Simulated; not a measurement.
Heavy doping: band filling, gap narrowing, band tails and the effective intrinsic density: one step, computed by a small program.

An n-type crystal above its Mott density, with all dopants ionised: n = N_D - N_A, ionised centres N_I = N_D + N_A. Valleys are taken as spherical with mass m_e.

Task: Scales. n = N_D (1 - ratio); Ry* = Ry m_e/eps^2, a* = a_0 eps/m_e; r_s = (3/(4 pi n))^(1/3)/a*; k_F = (3 pi^2 n/M_c)^(1/3); Mott density (0.26/a*)^3.

Inputs (values chosen for the exercise, modelled on GaN):
```
quantity,value,unit
electron mass m_e,0.195,m_0
valleys M_c,1,-
dielectric constant eps,9.13,-
donor density N_D,1.7e+19,cm^-3
compensation ratio N_A/N_D,0.1,-
```

Conduction band: parabolic.

Constants: a_0 = 0.529177210903 angstrom; Ry = 13.605693123 eV.

Give: n; Ry*; a*; r_s; k_F; Mott density.

Result:

n = 1.53e+19 cm^-3

Ry* = 31.83 meV

a* = 24.78 angstrom

r_s = 1.009

k_F = 0.07680 1/angstrom

Mott density = 1.156e+18 cm^-3

The run behind this took 0.02 s of wall time on one thread of Intel Xeon at 2.3 GHz. The host was shared with other jobs.
